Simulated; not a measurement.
From one set of inputs to another, one input at a time: low-temperature mobility of a two-dimensional electron gas with static screening. Computed by a small Python program. Command: `OMP_NUM_THREADS=1 python calculate.py 3006202 3006203 out.jsonl twodeg ladder`. One thread of a shared host (Intel(R) Xeon(R) Processor @ 2.30GHz), about 0.05 s of CPU time with the checks.

One subband is filled, the gas is degenerate and scatters at the Fermi circle; one permittivity serves on both sides of the interface. All formulas are in SI units, masses times m_0. Piezoelectric and polar phonons are left out, and n_s is taken as set by a gate, independent of N_i.

The inputs printed are set A. Set A is modelled on an InAs channel; the values taken over come from a set modelled on a GaN heterojunction. Inputs not listed in the table keep their values of set A, so the rows need not describe a real material.

Inputs (values chosen for the exercise, modelled on an InAs channel): in-plane mass m = 0.0297 m_0; mass across the layer m_z = 0.0309 m_0; permittivity eps = 14.8; valley degeneracy g_v = 1; sheet density n_s = 3.3e+12 1/cm^2; depletion charge N_d = 7.2e+10 1/cm^2; roughness height Delta = 0.28 nm; correlation length Lambda = 5.5 nm; remote charge density N_i = 6.3e+11 1/cm^2; distance d of the charges from the interface = 13 nm; density rho = 5680 kg/m^3; sound velocity v_l = 4190 m/s; deformation potential D_A = 6.3 eV; temperature T = 20 K.

Wave function: ideal sheet. Roughness spectrum: exponential.

Constants: m_0 = 9.1093837015e-31 kg; e = 1.602176634e-19 C; eps_0 = 8.8541878128e-12 F/m; hbar = 1.054571817e-34 J s; k_B = 1.380649e-23 J/K.

Method:
- k_F = sqrt(2 pi n_s/g_v); E_F = hbar^2 k_F^2/(2 m); q_TF = g_v m e^2/(2 pi eps eps_0 hbar^2); Fang-Howard parameter b = [12 m_z e^2 (N_d + 11 n_s/32)/(eps eps_0 hbar^2)]^(1/3), mean depth 3/b; effective field F = e (N_d + n_s/2)/(eps eps_0).
- Form factors of a sheet of zero thickness: G(q) = 1, P(q) = exp(-q d). Dielectric function eps(q) = 1 + q_TF G(q)/q, with q = 2 k_F sin(theta/2).
- Roughness: <|U|^2> = (e F)^2 S(q), S = pi Delta^2 Lambda^2/(1 + q^2 Lambda^2/2)^(3/2).
- 1/tau_t = (m/(pi hbar^3)) int_0^pi (1 - cos theta) <|U|^2>/eps(q)^2 dtheta; the quantum rate 1/tau_q drops the factor (1 - cos theta); 200 Gauss-Legendre points in s with theta = pi s^2, s from 0 to 1; mu = e tau_t/m.
- Remote charges: <|U|^2> = N_i [e^2 P(q)/(2 eps eps_0 q)]^2.
- Unscreened deformation potential in equipartition: 1/tau = m D_A^2 k_B T I/(rho v_l^2 hbar^3), I = int |psi|^4 dz = 3 b/16 for the Fang-Howard function (used for both wave-function options); mu = e tau/m. Bloch-Grueneisen temperature T_BG = 2 hbar v_l k_F/k_B.
- At the Fermi circle the rates add, so 1/mu is the sum; sheet resistance 1/(n_s e mu); mean free path hbar k_F mu/e; the quantum time adds the rates 1/tau_q, with the isotropic acoustic rate e/(m mu).

Each row keeps all changes above it:
```
input moved                                           from       to  mobility mu (cm^2/(V s))  remote-charge mobility (cm^2/(V s))  sheet resistance (ohm)
set A                                                    -        -                7.2692e+05                           5.8684e+06                  2.6019
temperature T (K)                                       20       77                6.1739e+05                           5.8684e+06                  3.0635
correlation length Lambda (nm)                         5.5      7.4                6.8012e+05                           5.8684e+06                  2.7809
distance d of the charges from the interface (nm)       13       22                7.3834e+05                           1.8361e+07                  2.5617
depletion charge N_d (1/cm^2)                      7.2e+10  4.3e+10                7.5796e+05                           1.8361e+07                  2.4953
sheet density n_s (1/cm^2)                         3.3e+12  5.4e+12                5.5709e+05                           3.8466e+07                  2.0748
deformation potential D_A (eV)                         6.3      9.6                4.3439e+05                           3.8466e+07                  2.6608
permittivity eps                                      14.8     9.88                2.6093e+05                           2.9310e+07                  4.4297
```

Mobility mu goes from 727000 to 261000, a factor 0.359 in all. The largest single move comes from permittivity eps (a factor 0.601), and correlation length Lambda works against it (a factor 1.10). Remote-charge mobility goes from 5.87e6 to 2.93e7, a factor 4.99 in all. The largest single move comes from distance d of the charges from the interface (a factor 3.13), and permittivity eps works against it (a factor 0.762). Sheet resistance goes from 2.60 to 4.43, a factor 1.70 in all. The largest single move comes from permittivity eps (a factor 1.66), and sheet density n_s works against it (a factor 0.831). The single moves hold for this order of the switches; the total does not depend on the order.

Caution (all rows): E_F exceeds 100 meV in a band of small mass, where non-parabolicity and upper valleys, left out here, matter. Caution (all rows): E_F exceeds 1.1 (hbar^2 e^2 F^2/2 m_z)^(1/3), of the order of the first subband spacing (1.75 times that in a triangular well, less with self-consistent band bending), so a second subband may fill. Caution (rows set A): T is below the Bloch-Grueneisen temperature T_BG, so equipartition fails: the acoustic mobility is only a lower bound and the acoustic share of 1/mu is overstated.

Extremes, crossings and ranges named in words are read from the listed rows.
